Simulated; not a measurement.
Inside a calculation. Model: speciation in dilute and buffered hydrofluoric acid, oxide etch rate and bath loading. Computed by a small Python program that keeps every step. Command: `OMP_NUM_THREADS=1 python calculate.py 3120585 3120586 out.jsonl hfetch walk`. One thread of a shared host (Intel(R) Xeon(R) Processor @ 2.30GHz), about 0.01 s of CPU time with the checks. Intermediate numbers are printed to about 7 digits and carried at full precision; extremes and crossings named in words are read from the listed rows.

Concentrations stand for activities, NH4+ and Cl- are spectators, and water ionisation is neglected. H, F and HF2 denote the ions H+, F- and HF2-. The base temperature is 298 K.

Inputs (values chosen for the exercise, of the order of those for thermal oxide at room temperature):
```
quantity                            value            unit
HF added                            0.051           mol/L
NH4F added                          0.017           mol/L
HCl added                               0           mol/L
K1 = [H][F]/[HF]                 0.000692           mol/L
K2 = [HF2]/([HF][F])                 3.82           L/mol
K3 = [H2F2]/[HF]^2                      0           L/mol
rate constant of neutral HF k_a        14  nm L/(min mol)
rate constant of HF2 k_b               67  nm L/(min mol)
activation energy                    0.35              eV
temperature error                     1.7               K
oxide removed per wafer               5.3              nm
wafer diameter                         15              cm
bath volume                             5               L
wafers processed                      500               -
```

Constants: k_B = 8.617333262e-05 eV/K.

## One trial

Fluoride balance: [HF] + [F] + 2 [HF2] + 2 [H2F2] = HF added + NH4F added. Acid balance: [H] + [HF] + [HF2] + 2 [H2F2] = HF added + HCl added. For a trial [H], [HF] = [H][F]/K1, and the fluoride balance is a quadratic in [F]. Take pH = 3. The residual is the left side of the acid balance less the right.

[F] = 0.02499084 mol/L

[HF] = 0.03611393 mol/L

[HF2] = 0.003447616 mol/L

[H2F2] = 0 mol/L

residual = -0.01043845 mol/L

The residual is negative, so the pH lies below 3.

## Bisection in pH

Ten halvings of the interval from -1 to 7; a positive residual moves the lower end up.

Steps:
```
step        low     high  trial pH  residual (mol/L)
1     -1.000000  7.00000  3.000000     -1.043845e-02
2     -1.000000  3.00000  1.000000      1.164146e-01
3      1.000000  3.00000  2.000000      2.172244e-02
4      2.000000  3.00000  2.500000      6.500794e-03
5      2.500000  3.00000  2.750000     -1.575455e-03
6      2.500000  2.75000  2.625000      2.569014e-03
7      2.625000  2.75000  2.687500      5.241148e-04
8      2.687500  2.75000  2.718750     -5.189050e-04
9      2.687500  2.71875  2.703125      4.311768e-06
10     2.703125  2.71875  2.710938     -2.568714e-04
```

## Equilibrium

The root is refined to 1e-13 in pH = -log10 [H].

pH = 2.703254

[F] = 0.01613450 mol/L

[HF] = 0.04617377 mol/L

[HF2] = 0.002845865 mol/L

[H2F2] = 0 mol/L

The largest share of the fluorine, 68 %, is in HF.

## Etch rate

Rate = k_a ([HF] + 2 [H2F2]) + k_b [HF2], an empirical two-term form. Time = oxide/rate; a temperature error changes the rate by exp((E_a/k_B)(1/298 - 1/(298 + error))) - 1.

etch rate = 0.8371057 nm/min

share of HF2 in the rate = 22.77764 %

etch time = 379.8803 s

rate change from the temperature error = 8.037798 %

## Trading HF for NH4F at fixed fluoride

Total fluoride is held at HF + NH4F added, without HCl; x is the share added as HF.

Against x:
```
x           pH  [F] (mol/L)  [HF] (mol/L)  [HF2] (mol/L)  rate (nm/min)
0.05  4.533077   0.06396740    0.00270879    0.000661907      0.0822708
0.15  3.989153   0.05611999    0.00831493    0.001782541      0.2358393
0.30  3.577110   0.04491596    0.01718639    0.002948824      0.4381807
0.40  3.368872   0.03784605    0.02339068    0.003381635      0.5540390
0.50  3.178791   0.03112046    0.02979538    0.003542080      0.6544547
0.60  2.993469   0.02477538    0.03634508    0.003439770      0.7392956
0.75  2.703254   0.01613450    0.04617377    0.002845865      0.8371057
0.90  2.377115   0.00908462    0.05509166    0.001911860      0.8993778
1.00  2.147921   0.00579482    0.05956796    0.001318609      0.9222983
```

[HF2] is largest at x = 0.5 and the rate at x = 1 among these rows; HF2 needs both HF and F.

## Bath loading

Loading: SiO2 + 6 HF -> 2 H + SiF6(2-) + 2 H2O. With y mol/L of oxide dissolved, 6 y of fluoride is bound and 4 y of acid is used up: the balances use fluoride - 6 y and acid - 4 y. y = wafers x area x thickness x 0.03745 mol/cm^3/volume, one face of each wafer.

oxide dissolved y = 0.3507519 mmol/L

pH after loading = 2.700820

rate after loading = 0.8084702 nm/min

change of the rate = -3.420772 %

Checks made by the program: charge balance [H] + [NH4] = [F] + [HF2] + [Cl] (relative difference below 1e-10).
